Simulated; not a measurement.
# Polytypes and stacking faults of a tetrahedral semiconductor in an axial Ising model with couplings up to third neighbours, step by step

A worked calculation. Computed by a small Python program that keeps every step. Command: `OMP_NUM_THREADS=1 python calculate.py 3009165 3009166 out.jsonl polytype walk`. One thread of a shared host (Intel(R) Xeon(R) Processor @ 2.30GHz), about 0.01 s of CPU time with the checks. Intermediate numbers are printed to about 6 digits and carried at full precision; extremes and crossings named in words are read from the listed rows.

Each double layer has s = +1 or -1 for the sense of its stacking step; E per pair of atoms = E0 - sum_n J_n <s_i s_(i+n)>, n = 1, 2, 3. Hexagonality h = (1 - <s_i s_(i+1)>)/2.

Inputs (values chosen for the exercise, of the order of those of GaAs for J, a, G and the gaps): J1 = 9.79 meV/pair; J2 = -0.879 meV/pair; J3 = -0.16 meV/pair; basal lattice constant a = 4 angstrom; shear modulus G = 50.5 GPa; Poisson ratio nu = 0.2; gap of 3C = 1.52 eV; gap of 4H = 1.51 eV; binding energy of the fault level E_b = 0.08 eV; in-plane mass m = 0.38 m0; effective density of states N_c at 300 K = 1.8e+19 1/cm^3; electron density n = 1.6e+19 1/cm^3; temperature T = 300 K.

Host polytype: 3C.

Constants: 1 eV/angstrom^2 = 16.02176634 J/m^2; m_0 = 9.1093837015e-31 kg; hbar = 1.054571817e-34 J s; k_B = 1.380649e-23 J/K; k_B = 8.617333262e-05 eV/K.

## Energies of the polytypes

correlations of the repeat units 3C (+), 2H (+-), 4H (++--), 6H (+++---), 15R (+++--), 8H (++++----), 21R (++++---), 9R (++-), rows 3C, 2H, 4H, 6H, 15R, 8H, 21R, 9R, columns n = 1, n = 2, n = 3:
```
[[1.00000, 1.00000, 1.00000],
 [-1.00000, 1.00000, -1.00000],
 [0.00000, -1.00000, 0.00000],
 [0.33333, -0.33333, -1.00000],
 [0.20000, -0.60000, -0.60000],
 [0.50000, 0.00000, -0.50000],
 [0.42857, -0.14286, -0.71429],
 [-0.33333, -0.33333, 1.00000]]
```

E - E(3C) = sum_n J_n (1 - C_n), C_n = <s_i s_(i+n)>. The gap is taken linear in h between 3C (h = 0) and 4H (h = 1/2), a rough rule, with a dash beyond.

Polytypes:
```
polytype        h  E - E(3C) (meV/pair)  gap by the linear rule (eV)
3C        0.00000                0.0000                      1.52000
2H        1.00000               19.2600                            -
4H        0.50000                7.8720                      1.51000
6H        0.33333                5.0347                      1.51333
15R       0.40000                6.1696                      1.51200
8H        0.25000                3.7760                      1.51500
21R       0.28571                4.3154                      1.51429
9R        0.66667               11.8813                            -
```

E(2H) - E(3C) = 19.26 meV/pair

E(4H) - E(3C) = 7.872 meV/pair

E(6H) - E(3C) = 5.03467 meV/pair

The lowest is 3C, 3.776 meV/pair below 8H. J1/|J2| = 11.14: for J3 = 0 and J2 < 0 the ground state is 2H below -2, 4H between -2 and 2, and 3C above 2; at 2 itself all periods with bands of two or more layers are degenerate.

## Back from three energies to J1, J2, J3

With d2, d4, d6 the energies of 2H, 4H, 6H over 3C: d2 = 2 J1 + 2 J3, d4 = J1 + 2 J2 + J3, d6 = (2/3) J1 + (4/3) J2 + 2 J3, so J2 = (d4 - d2/2)/2, J3 = (3/4)(d6 - (2/3) d4), J1 = d2/2 - J3.

J1 recovered = 9.79 meV/pair

J2 recovered = -0.879 meV/pair

J3 recovered = -0.160000 meV/pair

## Stacking-fault energies

fault coefficients k_n, rows intrinsic, extrinsic, twin boundary, columns J1, J2, J3:
```
[[4, 4, 4],
 [4, 8, 8],
 [2, 4, 6]]
```

Faults in 3C: the sequences intrinsic (-), extrinsic (--), twin boundary (+ turns to -) are put between perfect repeats; k_n = (layers x C_n of the host) - sum_i s_i s_(i+n). gamma = sum k_n J_n/A, A = (sqrt 3/2) a^2; 1 meV/angstrom^2 = 16.02177 mJ/m^2.

gamma (mJ/m^2): intrinsic 40.4741, extrinsic 35.6687, twin boundary 17.4643

energy of the glide fault, intrinsic = 40.4741 mJ/m^2

The cheapest is the twin boundary fault.

## Splitting of a basal screw dislocation

Screw line, bounded by the intrinsic fault of energy gamma: b = a, partials b_p = a/sqrt 3; d = G b_p^2 (2 - 3 nu)/(8 pi gamma (1 - nu)). One partial is driven off by the shear stress gamma/b_p along its Burgers vector.

splitting width d = 4.63352 nm

stress to open the fault = 175.258 MPa

## Electronic energy gained by the fault

The fault binds electrons in a two-dimensional band E_b below the conduction edge, g2 = m m0/(pi hbar^2) for one valley. With the Fermi level held by the bulk, eta = ln[n/N_c(T)], N_c(T) = N_c (T/300)^1.5, the grand potential falls by g2 (k_B T)^2 F1(x), x = eta + E_b/(k_B T), F1(x) = integral from 0 to infinity of ln(1 + exp(x - t)) dt; sheet density g2 k_B T ln(1 + e^x). Band bending by the trapped charge is left out, so the gain is an upper bound. Net fault energy = gamma of the intrinsic fault less the electronic gain.

x = 2.97676

sheet density = 1.24197e+13 1/cm^2

electronic gain = 1.02411 mJ/m^2

net fault energy = 39.4500 mJ/m^2

The gain offsets 2.5 % of the fault energy. Caution: the bulk is near degeneracy, where eta = ln(n/N_c) underestimates the Fermi level. Caution: rows with n above 0.3 N_c(T) are near degeneracy, where eta = ln(n/N_c) underestimates the Fermi level.

## Gain against electron density

The formulas are those given above.

At T:
```
n (1/cm^3)         x  sheet density (1/cm^2)  gain (mJ/m^2)   gain/gamma  gain/gamma at T + 200 K
1.00e+14    -9.00617             5.03288e+08    2.08466e-05  5.15059e-07              1.92849e-07
1.00e+15    -6.70359             5.03011e+09    2.08408e-04  5.14917e-06              1.92841e-06
1.00e+16    -4.40100             5.00257e+10    2.07836e-03  5.13504e-05              1.92770e-05
1.00e+17    -2.09842             4.74765e+11    2.02406e-02  5.00087e-04              1.92058e-04
1.00e+18     0.20417             3.28473e+12    1.65683e-01  4.09354e-03              1.85415e-03
5.00e+18     1.81360             8.06238e+12    5.32466e-01  1.31557e-02              8.15689e-03
2.00e+19     3.19990             1.32954e+13    1.14294e+00  2.82388e-02              2.42377e-02
```

For x well below 0 the gain is k_B T times the sheet density and linear in n; for x well above 0 the well fills and the gain grows only about as x^2. It stays below the fault energy in all rows; 200 K more changes it by a factor 0.38 at 1e16.

Checks made by the program: the recovered constants (relative difference below 1e-10).
